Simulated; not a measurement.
Changing the anneal temperature T: hydrogen passivation and dissociation of interface defects with a spread of activation energies. Computed by a small Python program. Command: `OMP_NUM_THREADS=1 python calculate.py 3020697 3020698 out.jsonl passivation sweep`. One thread of a shared host (Intel(R) Xeon(R) Processor @ 2.30GHz), about 0.02 s of CPU time with the checks.

Active defects P react as P + H2 -> HP + H and HP -> P + H; released atomic hydrogen is removed. All defects start active. Activation energies are normally distributed, independently for the two reactions.

Inputs (values chosen for the exercise, close to those used for dangling bonds at Si/SiO2): defect density N_0 = 2.5e+12 cm^-2; mean passivation energy E_f = 1.65 eV; spread s_f = 0.13 eV; prefactor k_f0 = 1.2e-08 cm^3/s; mean dissociation energy E_d = 2.83 eV; spread s_d = 0.059 eV; prefactor k_d0 = 1.4e+13 1/s; dissolved hydrogen [H2] = 8.6e+16 cm^-3; anneal time t = 57 s.

Ambient: hydrogen.

Constants: k_B = 8.617333262e-05 eV/K.

Method. a = k_f0 [H2] exp(-E_f/k_B T), b = k_d0 exp(-E_d/k_B T); the active share of one kind of site is b/(a + b) + (a/(a + b)) exp(-(a + b) t). Full average: z from -5 to 5 in steps of 0.125 with normalised weights exp(-z^2/2), energy = mean + spread x z, over both energies.

One run for each value:
```
anneal temperature T (K)  active share  active share, single energy  dissociation rate b (1/s)
470                            0.99998                   1.0000e+00                 6.3129e-18
550                            0.99842                   9.9996e-01                 1.6375e-13
620                            0.97443                   9.9773e-01                 1.3867e-10
700                            0.79011                   9.2530e-01                 5.9023e-08
770                            0.42295                   3.9331e-01                 4.2006e-06
850                            0.09272                   1.4268e-03                 2.3261e-04
920                            0.02466                   4.6384e-03                 4.3988e-03
1000                           0.04393                   1.5097e-02                 7.6481e-02
1200                           0.19404                   1.3059e-01                 1.8224e+01
```

Give the missing row, anneal temperature T (K) = 1100.

Computed row:
```
anneal temperature T (K)  active share  active share, single energy  dissociation rate b (1/s)
1100                           0.10184                   5.0538e-02                 1.5141e+00
```

Interpolating between the two neighbouring rows (linearly) misses most in dissociation rate b (1/s), by a factor of 6.0. Over the rows, active share goes from 1.000 through a minimum among these rows, 0.0247 at 920, to 0.194; active share, single energy goes from 1.000 through a minimum among these rows, 0.00143 at 850, to 0.131; dissociation rate b (1/s) rises from 6.31e-18 to 18.2 (exponent d ln y / d ln x 65 between the first rows and 29 between the last).

Extremes, crossings and ranges named in words are read from the listed rows.
